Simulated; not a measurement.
Hydrogen passivation and dissociation of interface defects with a spread of activation energies: one step, computed by a small program.

Active defects P react as P + H2 -> HP + H and HP -> P + H; released atomic hydrogen is removed. All defects start active. Activation energies are normally distributed, independently for the two reactions.

Problem. Sites at the mean energies. a = k_f0 [H2] exp(-E_f/k_B T), b = k_d0 exp(-E_d/k_B T); the active share of one kind of site is b/(a + b) + (a/(a + b)) exp(-(a + b) t).

Inputs (values chosen for the exercise, close to those used for dangling bonds at Si/SiO2): mean passivation energy E_f = 1.53 eV; prefactor k_f0 = 2.1e-08 cm^3/s; mean dissociation energy E_d = 2.71 eV; prefactor k_d0 = 7.7e+12 1/s; dissolved hydrogen [H2] = 9.6e+16 cm^-3; anneal temperature T = 670 K; anneal time t = 1000 s.

Ambient: hydrogen.

Constants: k_B = 8.617333262e-05 eV/K.

Give: passivation rate a; dissociation rate b; active share, single energy; steady active share, single energy.

Solution.

passivation rate a = 0.0062480 1/s

dissociation rate b = 3.1748e-08 1/s

active share, single energy = 0.0019393

steady active share, single energy = 5.0813e-06

The run behind this took 0.01 s on one thread of Intel Xeon at 2.3 GHz. The host was shared with other jobs.
